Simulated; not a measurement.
Inside a calculation. Model: photoconductance decay in a wafer: bulk and surface recombination modes, and iron detection by pair splitting. Computed by a small Python program that keeps every step. Command: `OMP_NUM_THREADS=1 python calculate.py 3114325 3114326 out.jsonl pcd walk`. One thread of a shared host (Intel(R) Xeon(R) Processor @ 2.30GHz), about 0.01 s of CPU time with the checks. Intermediate numbers are printed to about 6 digits and carried at full precision; extremes and crossings named in words are read from the listed rows.

Both faces of the wafer have the same S; injection is low and all coefficients are constant. x runs from -W/2 to W/2.

Inputs (values chosen for the exercise, modelled on p-type silicon):
```
quantity                                   value         unit
thickness W                                  775   micrometre
diffusivity D                               32.2       cm^2/s
bulk lifetime tau_b without iron              89  microsecond
surface recombination velocity S              30         cm/s
absorption coefficient alpha                 300         1/cm
iron density [Fe]                        7.6e+10       1/cm^3
electron cross section of Fe_i           6.4e-15         cm^2
effective electron cross section of FeB  7.9e-16         cm^2
thermal velocity v_th                    1.1e+07         cm/s
boron density N_A                        2.6e+15       1/cm^3
storage temperature T                        310            K
```

Constants: k_B = 8.617333262e-05 eV/K.

## Newton steps for the first mode

h = S W/(2 D). Solve f(b) = b sin b - h cos b = 0 from b = (pi/2) sqrt(h/(h + pi^2/4)), with f'(b) = (1 + h) sin b + b cos b; four steps.

h = 0.0361025

Steps:
```
step         b  residual f(b)
0     0.188632   -9.08680e-05
1     0.188871    5.62952e-08
2     0.188871              0
3     0.188871              0
4     0.188871              0
```

## Decay rates of the even modes

Even modes cos(a x) obey b tan b = S W/(2 D) with b = a W/2, odd modes sin(a x) obey -b cot b = S W/(2 D); each decays at the rate 1/tau_b + D a^2.

The first four even modes: b, surface rate and decay time:
```
n      b_n  surface rate D a^2 (1/s)  decay time (microsecond)
0  0.18887               7.64966e+02                   83.3269
1  3.15304               2.13193e+05                    4.4558
2  6.28893               8.48136e+05                    1.1636
3  9.42861               1.90637e+06                    0.5215
```

## Effective lifetime

tau_eff is the decay time of the first mode. The surface time is 1/(D a^2) of that mode; shortcuts for it are W/(2 S), W^2/(pi^2 D) and their sum, whose error is sum/surface time - 1.

tau_eff = 83.3269 microsecond

surface time = 1307.25 microsecond

W/(2 S) = 1291.67 microsecond

W^2/(pi^2 D) = 18.8994 microsecond

error of the sum = 0.253829 %

tau_eff/tau_b = 0.936258

The surfaces are slow against diffusion, so W/(2 S) is the larger part. tau_eff is within 6.4 % of tau_b.

## Weights of the modes

Light from one face makes n(x, 0) proportional to exp(-alpha (x + W/2)). Only even modes carry the thickness average: weight c_n = [sin b/b] int n cos(a x) dx / (int cos^2(a x) dx x mean n), with int exp(-alpha (x + W/2)) cos(a x) dx = [alpha cos b (1 - E) + a sin b (1 + E)]/(alpha^2 + a^2), E = exp(-alpha W), and int cos^2 = W/2 + sin(2 b)/(2 a).

weights c_0 to c_5: 0.990860  0.006761  0.001415  0.000491  0.000211  0.000104

## The decay curve

Mean density = sum_n c_n exp(-t/tau_n) over 60 modes; the local decay time is -1/(d ln n/dt).

Decay:
```
t / (W^2/(pi^2 D))  t (microsecond)  mean density/start  local decay time (microsecond)
0.02                         0.3780            0.993923                         66.8310
0.05                         0.9450            0.985873                         71.9026
0.10                         1.8899            0.973355                         75.5512
0.20                         3.7799            0.949866                         78.7526
0.50                         9.4497            0.885440                         81.9950
1.00                        18.8994            0.789884                         83.1457
2.00                        37.7988            0.629518                         83.3237
```

The local decay time goes from 66.8 to 83.3 microsecond against tau_eff = 83.3.

## Iron from pair splitting

Low-injection rates add: 1/tau = 1/tau_eff + v_th sigma [Fe], with sigma of FeB before and of Fe_i after the pairs are split; [Fe] = C (1/tau_after - 1/tau_before), C = 1/(v_th (sigma_i - sigma_FeB)); a 1 % change needs about [Fe] = 0.01 C/tau_eff. The value for FeB is an effective one that includes re-emission from its level.

lifetime with pairs = 78.9805 microsecond

lifetime after splitting = 57.6325 microsecond

factor C = 1.62048e+13 microsecond/cm^3

drop of the lifetime = 27.0294 %

[Fe] for a 1 % change at this tau_eff = 1.94473e+09 1/cm^3

The other recombination paths cancel in the difference of rates, but they set how large the change is: 27 % is easy to see.

## Pairs form again

Association time tau_a = 5.7e5 (T/N_A) exp(0.66 eV/(k_B T)) s with T in K and N_A in 1/cm^3 (an empirical form); the unpaired share is exp(-t/tau_a).

tau_a = 60.8082 min

time until 5 % have paired = 187.143 s

time until 99 % have paired = 4.66720 h

Checks made by the program: Newton steps against bracketing (relative difference below 1e-10); sum of 400 weights (relative difference 5e-10).
